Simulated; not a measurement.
Speciation in dilute and buffered hydrofluoric acid, oxide etch rate and bath loading. Changing the wafers processed. Computed by a small Python program. Command: `OMP_NUM_THREADS=1 python calculate.py 3121038 3121039 out.jsonl hfetch sweep`. One thread of a shared host (Intel(R) Xeon(R) Processor @ 2.30GHz), about 0.01 s of CPU time with the checks.

Concentrations stand for activities, NH4+ and Cl- are spectators, and water ionisation is neglected. H, F and HF2 denote the ions H+, F- and HF2-. The base temperature is 298 K.

Inputs (values chosen for the exercise, of the order of those for thermal oxide at room temperature):
```
quantity                            value            unit
HF added                             0.89           mol/L
NH4F added                              0           mol/L
HCl added                            0.92           mol/L
K1 = [H][F]/[HF]                 0.000667           mol/L
K2 = [HF2]/([HF][F])                 4.01           L/mol
K3 = [H2F2]/[HF]^2                      0           L/mol
rate constant of neutral HF k_a        13  nm L/(min mol)
rate constant of HF2 k_b               62  nm L/(min mol)
activation energy                    0.43              eV
temperature error                    0.54               K
oxide removed per wafer               1.2              nm
wafer diameter                         20              cm
bath volume                            10               L
```

Constants: k_B = 8.617333262e-05 eV/K.

Method:
- Fluoride balance: [HF] + [F] + 2 [HF2] + 2 [H2F2] = HF added + NH4F added. Acid balance: [H] + [HF] + [HF2] + 2 [H2F2] = HF added + HCl added. For a trial [H], [HF] = [H][F]/K1, and the fluoride balance is a quadratic in [F].
- The root is refined to 1e-13 in pH = -log10 [H].
- Rate = k_a ([HF] + 2 [H2F2]) + k_b [HF2], an empirical two-term form.
- Time = oxide/rate; a temperature error changes the rate by exp((E_a/k_B)(1/298 - 1/(298 + error))) - 1.
- Loading: SiO2 + 6 HF -> 2 H + SiF6(2-) + 2 H2O. With y mol/L of oxide dissolved, 6 y of fluoride is bound and 4 y of acid is used up: the balances use fluoride - 6 y and acid - 4 y. y = wafers x area x thickness x 0.03745 mol/cm^3/volume, one face of each wafer.

One run for each value:
```
wafers processed  change of the rate (%)  pH after loading  oxide dissolved y (mmol/L)
10                            -9.603e-04           0.03484                   1.412e-03
30                            -2.881e-03           0.03484                   4.235e-03
100                           -9.603e-03           0.03483                   1.412e-02
300                           -2.881e-02           0.03480                   4.235e-02
1000                          -9.603e-02           0.03471                   1.412e-01
3000                          -2.881e-01           0.03445                   4.235e-01
10000                         -9.602e-01           0.03354                   1.412e+00
```

What does the table show?

Over the rows, change of the rate (%) falls from -9.60e-4 to -0.960 (exponent d ln y / d ln x about 1.00 throughout); pH after loading falls from 0.0348 to 0.0335; oxide dissolved y (mmol/L) rises from 0.00141 to 1.41 (exponent d ln y / d ln x about 1.0 throughout).

Caution (all rows): at ionic strengths above about 0.5 mol/L activities differ much from concentrations, so pH and rates are only indicative.
